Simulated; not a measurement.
Image-sensor pixel with a pinned photodiode, signal and noise: effect of the temperature.

A buried n layer between a heavily doped p+ surface layer and a p layer is emptied into a floating diffusion, read through a source follower with correlated double sampling (reset noise cancelled). One-dimensional abrupt junctions; no blooming, lag or crosstalk.

Nc and Nv are given at 273 K and scale as (T/273 K)^1.5; all else is fixed. With k = 1 + Nn/Np, the two depletion regions meet at depth x = a sqrt(k)/(1 + sqrt(k)) from the p+ side; pinning voltage Vp = q Nn x^2/(2 eps0 eps_r) - Vb. Electrons in the diode at zero bias: Nn A [a - x0 (1 + 1/sqrt(k))], x0 = sqrt(2 eps0 eps_r Vb/(q Nn)). Floating-diffusion limit Cf dV/q; full well FW is the smaller of the two; conversion gain CG = q As/Cf; read noise in electrons vn/CG. QE = (1 - Rf)[exp(-al x1) - exp(-al x2)]. ni = sqrt(Nc Nv) exp(-Eg/(2 Vt)), Eg in volts; dark rates ni Wd A/tg (generation) and Jd ni^2 A (diffusion). Signal S = QE Ph; variance = S + dark rate x ti + (vn/CG)^2 + (pr S)^2; SNR = 20 log10(S/noise); dynamic range 20 log10(FW/noise at S = 0).

Inputs (values chosen for the exercise); material values close to those of silicon: band gap Eg = 1.13 eV; relative permittivity of the semiconductor eps_r = 11.5; conduction-band density of states at the reference temperature Nc = 2.41e19 cm^-3; valence-band density of states at the reference temperature Nv = 2.34e19 cm^-3; photodiode area A = 0.65 um^2; doping of the buried n layer Nn = 1.2e17 cm^-3; thickness of that layer a = 190 nm; doping of the p layer below Np = 1.8e16 cm^-3; built-in voltage Vb = 0.8 V; floating-diffusion capacitance Cf = 1.9 fF; usable swing of the floating diffusion dV = 1.3 V; source-follower gain As = 0.93; read noise at the output vn = 69 uV; absorption coefficient (light near 500 nm) al = 1.1 1/um; optical loss before the silicon Rf = 0.23; dead layer x1 = 0.12 um; depth of collection x2 = 2 um; generation lifetime tg = 0.027 s; depleted depth Wd = 1.2 um; diffusion dark flux per ni^2 Jd = 1.3e7 x 1e-20 cm^4/s; gain non-uniformity pr = 1.3 %; exposure ti = 1 ms; photons on the photodiode per exposure Ph = 3700.

Constants: q = 1.602176634e-19 C, kB = 1.380649e-23 J/K, Vt = kB T/q, eps0 = 8.8541878128e-14 F/cm where lengths are in cm. Results are converted to the units shown.

The same in every row: Vp (V) = 1.0395; FW (electrons) = 5046.7; read noise (electrons) = 0.87985; QE = 0.58946.

Results:
```
T (K)	dark rate (electrons/s)	SNR (dB)	dynamic range (dB)
253	0.0034154	32.023	75.172
268	0.016081	32.023	75.172
283	0.066805	32.023	75.172
298	0.26589	32.023	75.171
313	1.1317	32.023	75.166
328	5.4676	32.023	75.141
358	144.37	32.023	74.429
```

Estimate the missing row, T = 343 K.

Computed row:
```
T (K)	dark rate (electrons/s)	SNR (dB)	dynamic range (dB)
343	28.381	32.023	75.016
```

With this row back in the table: As T goes from 253 to 358 K, the SNR stays near 32.0 dB and the dynamic range falls from 75.2 to 74.4 dB. The dark rate rises from 0.00342 to 144 electrons/s; it doubles every 6.7 K between the first two rows and every 6.4 K between the last two.

A small program, about 0.01 s, one thread, Intel Xeon 2.30GHz (shared host): `OMP_NUM_THREADS=1 python calculate.py 2630011 2630012 out.jsonl`
